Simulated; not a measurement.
# Changing the roughness of the surface sigma_1

Model: X-ray reflectivity of a thin film on silicon: critical angles, Parratt recursion, fringes and roughness. Computed by a small Python program. Command: `OMP_NUM_THREADS=1 python calculate.py 3120597 3120598 out.jsonl xrr sweep`. One thread of a shared host (Intel(R) Xeon(R) Processor @ 2.30GHz), about 0.01 s of CPU time with the checks.

n = 1 - delta + i beta; the classical electron radius is r_e = 2.8179403e-6 nm. Layer 0 is vacuum, 1 the film, 2 the substrate.

Inputs (values chosen for the exercise, modelled on SiO2 on silicon, copper K-alpha radiation): wavelength lambda = 0.15406 nm; film density rho = 2.11 g/cm^3; effective electrons per unit mass, film = 0.498 mol/g; beta/delta, film = 0.013; film thickness d = 17.6 nm; roughness of the interface sigma_2 = 0.35 nm; substrate density = 2.33 g/cm^3; effective electrons per unit mass, substrate = 0.507 mol/g; beta/delta, substrate = 0.023; grazing angle theta = 1.84 degrees.

Constants: N_A = 6.02214076e+23 1/mol.

Method:
- delta = r_e lambda^2 rho_e/(2 pi), rho_e = density x electrons per mass x N_A; critical angle sqrt(2 delta), q_c = 4 sqrt(pi r_e rho_e).
- k_j = (2 pi/lambda) sqrt(sin^2 theta - 2 delta_j + 2 i beta_j); r_ij = (k_i - k_j)/(k_i + k_j) x exp(-2 k_i k_j sigma^2) (Nevot-Croce); r = (r_01 + r_12 p)/(1 + r_01 r_12 p), p = exp(2 i k_1 d); R = |r|^2.
- Far above the critical angle the period is d theta = lambda/(2 d), or 2 pi/d in q; the envelope runs between (|r_01| - |r_12 p|)^2 and (|r_01| + |r_12 p|)^2; contrast = 2 a b/(a^2 + b^2) with a = |r_01|, b = |r_12 p|; roughness factors on the amplitudes are about exp(-q^2 sigma^2/2).

One run for each value:
```
roughness of the surface sigma_1 (nm)  contrast  roughness factor, surface  reflectivity R
0.0                                      0.1645                  1.000e+00       1.062e-05
0.2                                      0.1881                  8.718e-01       8.076e-06
0.4                                      0.2799                  5.777e-01       3.555e-06
0.6                                      0.5230                  2.909e-01       9.263e-07
0.8                                      0.9536                  1.114e-01       1.821e-07
1.0                                      0.6898                  3.240e-02       7.718e-08
1.2                                      0.1773                  7.164e-03       7.277e-08
1.4                                      0.0304                  1.204e-03       7.383e-08
1.6                                      0.0039                  1.538e-04       7.411e-08
```

Describe and explain the trends.

Over the rows, contrast goes from 0.164 through a maximum among these rows, 0.954 at 0.800, to 0.00393; roughness factor, surface falls from 1.00 to 1.54e-4; reflectivity R goes from 1.06e-5 through a minimum among these rows, 7.28e-8 at 1.20, to 7.41e-8. The contrast is largest at sigma_1 = 0.8 nm among these rows, where the two amplitudes are most nearly equal.

Extremes, crossings and ranges named in words are read from the listed rows.
